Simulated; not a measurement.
Diffusion-limited precipitation (Ham) of oxygen in silicon, with curvature and internal gettering. Changing the precipitate density N. Computed by a small Python program. Command: `OMP_NUM_THREADS=1 python calculate.py 3029276 3029277 out.jsonl oxyprecip sweep`. One thread of a shared host (Intel(R) Xeon(R) Processor @ 2.30GHz), about 0.04 s of CPU time with the checks.

N equal spheres grow from a supersaturated solution; each draws the steady flux of an isolated sphere, and the matrix concentration C falls as they grow.

Inputs (values chosen for the exercise, modelled on interstitial oxygen and iron in Czochralski silicon): oxygen concentration C0 = 8.9e+17 1/cm^3; solubility prefactor = 8.3e+22 1/cm^3; solubility energy = 1.53 eV; diffusion prefactor = 0.15 cm^2/s; diffusion energy = 2.52 eV; oxygen density in the precipitate C_p = 4.6e+22 1/cm^3; interface energy gamma = 0.4 J/m^2; starting radius r0 = 4.7 nm; temperature T = 1150 C; time t = 2.3 h; metal diffusion prefactor = 0.00091 cm^2/s; metal diffusion energy = 0.682 eV; gettering temperature T_g = 700 C.

Constants: k_B = 8.617333262e-05 eV/K; k_B = 1.380649e-23 J/K.

Method:
- C* and D are prefactor x exp(-energy/(k_B T)); S = C0/C*; capillary length l = 2 gamma/(C_p k_B T); critical radius r_c = l/ln S (strain ignored).
- Temperatures in kelvin are T(C) + 273.15.
- Final radius without curvature: r_f = (r0^3 + 3 (C0 - C*)/(4 pi N C_p))^(1/3); time constant tau = 1/(4 pi N D r_f). Early law: r^2 = r0^2 + 2 D t (C0 - C*)/C_p.
- dr/dt = D (C - C* exp(l/r))/(C_p r), C = C0 - (4 pi/3) N C_p (r^3 - r0^3), integrated adaptively (tolerance 1e-10); oxygen precipitated = C0 - C, its share of the excess = (C0 - C)/(C0 - C*).
- The precipitates act as perfect sinks: tau_g = 1/(4 pi N r D_m) with r after the time t, D_m = prefactor x exp(-energy/(k_B T_g)); mean spacing N^(-1/3).

One run for each value; columns: (1) precipitate density N (1/cm^3); (2) radius r (nm); (3) oxygen precipitated (1/cm^3); (4) time constant tau (h); (5) gettering time tau_g (s):
```
(1)         (2)        (3)        (4)        (5)
1.00e+07  60.42  4.247e+14  1.853e+02  4.927e+03
6.00e+07  60.37  2.543e+15  5.613e+01  8.217e+02
3.00e+08  60.16  1.258e+16  1.920e+01  1.649e+02
2.00e+09  58.69  7.785e+16  5.419e+00  2.536e+01
1.00e+10  52.91  2.853e+17  1.853e+00  5.625e+00
6.00e+10  36.16  5.453e+17  5.609e-01  1.372e+00
3.00e+11  21.39  5.597e+17  1.913e-01  4.639e-01
2.00e+12  11.51  5.478e+17  5.299e-02  1.293e-01
1.00e+13   7.24  5.319e+17  1.677e-02  4.110e-02
```

What does the table show, and why?

Over the rows, radius r (nm) falls from 60.4 to 7.24 (exponent d ln y / d ln x -4.2e-4 between the first rows and -0.29 between the last); oxygen precipitated (1/cm^3) goes from 4.25e14 through a maximum among these rows, 5.60e17 at 3.00e11, to 5.32e17; time constant tau (h) falls from 185 to 0.0168 (exponent d ln y / d ln x -0.67 between the first rows and -0.71 between the last). At the low end the exponent of radius r is 0.00, close to 0: particles grow independently. At the high end the exponent of radius r is -0.29, close to -0.33: a fixed supply is shared. At the low end the exponent of oxygen precipitated is 1.00, close to 1: particles grow independently. At the high end the exponent of oxygen precipitated is -0.02, close to 0: the supply is exhausted. The exponent of time constant tau stays between -0.71 and -0.67, near -0.67: tau goes as 1/(N r_f), with r_f as N^(-1/3). At the low end the exponent of gettering time tau_g is -1.00, close to -1: more sinks of the same size. At the high end the exponent of gettering time tau_g is -0.71, close to -0.67: more but smaller sinks. With many small particles the curvature term C* exp(l/r) leaves more oxygen in solution.

Caution (all rows): one size class, no nucleation, no strain and no self-interstitials: real distributions coarsen, and the sinks work only while the metal is supersaturated.

Extremes, crossings and ranges named in words are read from the listed rows.
